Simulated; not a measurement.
From extra budget if complete back to depth of the damage R_p: transient enhanced diffusion after implantation: plus-n interstitials, dissolving clusters and loss to the surface. Computed by a small Python program. Command: `OMP_NUM_THREADS=1 python calculate.py 3020154 3020155 out.jsonl ted inv`. One thread of a shared host (Intel(R) Xeon(R) Processor @ 2.30GHz), about 0.02 s of CPU time with the checks.

The implant leaves n Q interstitials in clusters at depth R_p. While clusters last they hold the free interstitials at a supersaturation S = C_I/C_I*; interstitials drain to the surface, and the part f_I of the dopant diffusion that uses interstitials speeds up in proportion to S.

Inputs (values chosen for the exercise, modelled on arsenic in silicon):
```
quantity,value,unit
dopant prefactor D0,10.3,cm^2/s
dopant activation energy E,4,eV
interstitial share f_I of the diffusion,0.4,-
prefactor of D_I C_I*,1.6e+26,1/(cm s)
activation energy of D_I C_I*,4.92,eV
prefactor S0 of the supersaturation,0.00011,-
energy E_S of the supersaturation,1.69,eV
implant dose Q,3.4e+13,1/cm^2
interstitials kept per ion n,1.5,-
surface recombination length L_s,9.3,nm
anneal (peak) temperature T,875,C
```

Anneal: isothermal.

Constants: k_B = 8.617333262e-05 eV/K.

Method:
- D* = D0 exp(-E/(k_B T)); D_I C_I* = P0 exp(-E_I/(k_B T)); S = 1 + S0 exp(E_S/(k_B T)); flux to the surface J = D_I C_I* (S - 1)/(R_p + L_s); D/D* = f_I S + (1 - f_I)/S, taking vacancies as depleted to 1/S. 1 nm = 1e-7 cm.
- Temperatures in kelvin are T(C) + 273.15.
- The clusters last tau = n Q/J. If they dissolve fully at this T, the extra budget is (D/D* - 1) D* tau.

Task: A run gave the result below. Find the depth of the damage R_p, known to lie between 8.6 and 19 nm.

extra budget if complete = 3.452207e-14 cm^2

Result:

Each step takes the trial c = (a f_b - b f_a)/(f_b - f_a), f being the result less the target and a, b, c the logarithms of the listed values; c replaces end b, the old b replaces a if the sign of f changed, and otherwise f_a is halved.

Scan of the range:
```
depth of the damage R_p (nm),extra budget if complete (cm^2)
8.60,2.56622e-14
9.81,2.73969e-14
11.20,2.93896e-14
12.80,3.16835e-14
14.60,3.42640e-14
16.60,3.71313e-14
19.00,4.05720e-14
```

False position (Illinois rule, in the logarithm of the input) inside the bracket:
```
step,end a,end b,trial,extra budget if complete (cm^2)
1,14.6000,16.6000,14.7697,3.45073e-14
2,16.6000,14.7697,14.7794,3.45212e-14
3,16.6000,14.7794,14.7805,3.45228e-14
4,14.7794,14.7805,14.7800,3.45221e-14
```

Extra budget if complete rises at every point of a 13-point scan of the range (every second point is shown), so one value fits; it is bracketed by 14.6 and 16.6. The scan shows a straight line, so linear interpolation between any two rows gives the answer at once. Answer: depth of the damage R_p = 14.78 nm.
